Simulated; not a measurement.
Time-domain thermoreflectance: layered heat flow under a modulated pulse train, and what the signal ratio measures. Inputs raised by 10 %, one at a time. Computed by a small Python program. Command: `OMP_NUM_THREADS=1 python calculate.py 3114140 3114141 out.jsonl tdtr sens`. One thread of a shared host (Intel(R) Xeon(R) Processor @ 2.30GHz), about 0.1 s of CPU time with the checks.

Pulses repeat at 80 MHz; heat is laid down at the surface, all layers are isotropic.

Inputs (values chosen for the exercise, modelled on aluminium on GaAs): metal thickness d = 100 nm; metal conductivity = 120 W/(m K); metal heat capacity = 2.42 MJ/(m^3 K); boundary conductance G under the metal = 68 MW/(m^2 K); substrate conductivity kappa = 49.3 W/(m K); substrate heat capacity C = 1.74 MJ/(m^3 K); modulation frequency f = 1 MHz; spot radius w (1/e^2, pump and probe) = 25 micrometre; delay t = 250 ps.

Stack: metal, substrate.

Method:
- For radial wave number k and angular frequency W each layer has u = sqrt(4 pi^2 k^2 + i W C/kappa) and gamma = kappa u. Surface impedance from below: Z = 1/gamma for the substrate; a layer of thickness L maps Z to (Z + tanh(u L)/gamma)/(1 + gamma Z tanh(u L)); a boundary adds 1/G.
- Response per absorbed watt H(W) = 2 pi int_0^(2/w) Z(k, W) exp(-pi^2 k^2 w^2) k dk by 20 Gauss-Legendre points.
- Signal: X + iY = sum_(m = -M..M) H(2 pi (f + m f_r)) exp(i 2 pi m f_r t) exp(-pi (m/M)^2 x 4), f_r = 80 MHz, M = 4000, with H(-W) the complex conjugate of H(W); V_in = X, V_out = Y, ratio = -V_in/V_out.

Runs:
```
input moved                                          from     to  ratio -V_in/V_out  V_in (K/mW)  V_out (K/mW)  phase of H(2 pi f) (degrees)
base run                                                -      -              2.411      0.03821      -0.01585                        -36.53
metal thickness d (nm)                                100    110              2.283      0.03631      -0.01590                        -36.83
boundary conductance G under the metal (MW/(m^2 K))    68   74.8              2.393      0.03776      -0.01578                        -37.19
substrate conductivity kappa (W/(m K))               49.3  54.23              2.495      0.03770      -0.01511                        -35.95
substrate heat capacity C (MJ/(m^3 K))               1.74  1.914              2.487      0.03766      -0.01514                        -36.06
modulation frequency f (MHz)                            1    1.1              2.464      0.03743      -0.01519                        -36.41
spot radius w (1/e^2, pump and probe) (micrometre)     25   27.5              2.401      0.03155      -0.01314                        -36.66
delay t (ps)                                          250    275              2.399      0.03804      -0.01585                        -36.53
```

Exponents ln(y'/y) / ln(x'/x):
```
input                                   ratio -V_in/V_out    V_in   V_out  phase of H(2 pi f)
metal thickness d                                  -0.570  -0.535   0.035               0.085
boundary conductance G under the metal             -0.075  -0.123  -0.048               0.187
substrate conductivity kappa                        0.361  -0.141  -0.503              -0.170
substrate heat capacity C                           0.326  -0.152  -0.478              -0.137
modulation frequency f                              0.228  -0.217  -0.445              -0.036
spot radius w (1/e^2, pump and probe)              -0.042  -2.009  -1.966               0.036
delay t                                            -0.049  -0.047   0.002               0.000
```

Among the inputs moved here: ratio -V_in/V_out answers most in size to metal thickness d (exponent -0.570), next to substrate conductivity kappa (+0.361). V_in answers most in size to spot radius w (1/e^2, pump and probe) (exponent -2.009), next to metal thickness d (-0.535). Its exponent -2.009 in spot radius w (1/e^2, pump and probe): one-dimensional flow, power over area. V_out answers most in size to spot radius w (1/e^2, pump and probe) (exponent -1.966), next to substrate conductivity kappa (-0.503). Its exponent -0.503 in substrate conductivity kappa: the effusivity of the substrate. Phase of H(2 pi f) answers most in size to boundary conductance G under the metal (exponent +0.187), next to substrate conductivity kappa (-0.170); its exponent is below 0.0005 for delay t.
